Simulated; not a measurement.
Worked calculation: virtual-crystal alloy A(1-x)B(x) in sp3s* tight binding. Values are carried at full precision from step to step, so a last printed digit may differ when a step is redone from the rounded ones.

Virtual crystal: a(x) = (1 - x) aA + x aB (Vegard); the six levels are averaged linearly; the seven couplings follow Harrison's rule, V(x) a(x)^2 = (1 - x) V_A aA^2 + x V_B aB^2. No spin-orbit coupling and no disorder. Gaps are measured from the top of the valence band at Gamma; the Delta value is the minimum on (kx,0,0) for kx from 0.5 to 1.

Values chosen for the exercise (A near a published set for InP, B for GaP; such sets place X and L only to about 0.5 eV; shifted at random, so the results belong to these values and not to a real crystal):
```
symbol  value                                                                                           unit      meaning
aA      5.867                                                                                           angstrom  lattice constant of A
aB      5.447                                                                                           angstrom  of B
pA      (-8.544, 0.871, -1.478, 4.051, 8.239, 7.071, -5.376, 1.876, 4.221, 2.229, 5.596, 3.472, 4.473)  eV        order Esa, Epa, Esc, Epc, Exa, Exc, Vss, Vxx, Vxy, Vsapc, Vscpa, Vxapc, Vpaxc
pB      (-8.136, 1.127, -2.198, 4.116, 8.526, 7.162, -7.493, 2.146, 5.122, 4.291, 6.332, 4.667, 5.11)   eV        the same for B
x       0.24                                                                                                      fraction of B
```

## Parameters of the alloy

Form a(x) and the thirteen parameters.

a(x) = 5.7662 angstrom

parameters (eV): Esa -8.4461, Epa 0.9324, Esc -1.6508, Epc 4.0666, Exa 8.3079, Exc 7.0928, Vss -5.8346, Vxx 1.9356, Vxy 4.4180, Vsapc 2.6728, Vscpa 5.7590, Vxapc 3.7313, Vpaxc 4.6138

Against a plain linear average the 1/a^2 rule changes Vss by +49.5 meV and Vxy by -19.2 meV.

## Levels at Gamma

The parameters stand in the order Esa, Epa, Esc, Epc, Exa, Exc, Vss, Vxx, Vxy, Vsapc, Vscpa, Vxapc, Vpaxc. At k = 0 the s levels are the roots of [[Esa, Vss], [Vss, Esc]] and the p levels those of [[Epa, Vxx], [Vxx, Epc]]; the direct gap runs from the lower p root to the lower of the two upper roots.

s roots (eV): -11.8002  1.7033

p roots (eV): 0.0090  4.9900

direct gap = 1.6943 eV

The lowest empty level at Gamma is s-like.

## The Hamiltonian at X

sp3s* tight binding, nearest neighbours only: anion (a) at 0, cation (c) at a/4 (1,1,1), orbitals s, px, py, pz, s* on each; k in units of 2 pi/a. With phases e_j = exp(i (pi/2) k.n_j) for n = (1,1,1), (1,-1,-1), (-1,1,-1), (-1,-1,1): g0 = (e1+e2+e3+e4)/4, g1 = (e1+e2-e3-e4)/4, g2 = (e1-e2+e3-e4)/4, g3 = (e1-e2-e3+e4)/4. The diagonal holds the levels Esa, Epa, Exa (s*) and Esc, Epc, Exc. Anion-cation block: <sa|sc> = Vss g0; <sa|xc> = Vsapc g1; <xa|sc> = -Vscpa g1; <xa|xc> = Vxx g0; <xa|yc> = <ya|xc> = Vxy g3, <xa|zc> = <za|xc> = Vxy g2, <ya|zc> = <za|yc> = Vxy g1; <s*a|xc> = Vxapc g1; <xa|s*c> = -Vpaxc g1; y and z take g2 and g3 in place of g1; s-s* and s*-s* vanish.

k = (1,0,0); parameters in the order Esa, Epa, Esc, Epc, Exa, Exc, Vss, Vxx, Vxy, Vsapc, Vscpa, Vxapc, Vpaxc.

g0, g1, g2, g3: 0.0000  1.0000i  0.0000  0.0000

H (eV):
```
           sa       xa        ya        za       s*a        sc       xc       yc       zc       s*c
sa    -8.4461        0         0         0         0         0  2.6728i        0        0         0
xa          0   0.9324         0         0         0  -5.7590i        0        0        0  -4.6138i
ya          0        0    0.9324         0         0         0        0        0  4.4180i         0
za          0        0         0    0.9324         0         0        0  4.4180i        0         0
s*a         0        0         0         0    8.3079         0  3.7313i        0        0         0
sc          0  5.7590i         0         0         0   -1.6508        0        0        0         0
xc   -2.6728i        0         0         0  -3.7313i         0   4.0666        0        0         0
yc          0        0         0  -4.4180i         0         0        0   4.0666        0         0
zc          0        0  -4.4180i         0         0         0        0        0   4.0666         0
s*c         0  4.6138i         0         0         0         0        0        0        0    7.0928
```

## Levels at X

Diagonalise H; four bands are filled. The top of the valence band is the lower p root at Gamma.

levels (eV): -9.0273  -6.9031  -2.1882  -2.1882  2.3785  2.9640  7.1873  7.1873  10.3136  10.5772

gap from the valence top to X = 2.3694 eV

## The three valleys

The same at Gamma, along Delta and at L.

gaps (eV): Gamma 1.6943, Delta 2.3694, L 1.9594

position of the Delta minimum = 1.000 2 pi/a

In this model the alloy is direct, with its lowest valley at Gamma and the next 265 meV above. The bowing from disorder and bond relaxation, left out here, lowers real gaps, by tenths of an eV in badly matched pairs.

## Checks

- Direct gap from the blocks against the full matrix: both 1.69428.

Run: a small program, `OMP_NUM_THREADS=1 python calculate.py 1450562 1450563 out.jsonl`; Intel(R) Xeon(R) Processor @ 2.30GHz, one thread, shared host; about 0.04 s of CPU time with all checks.
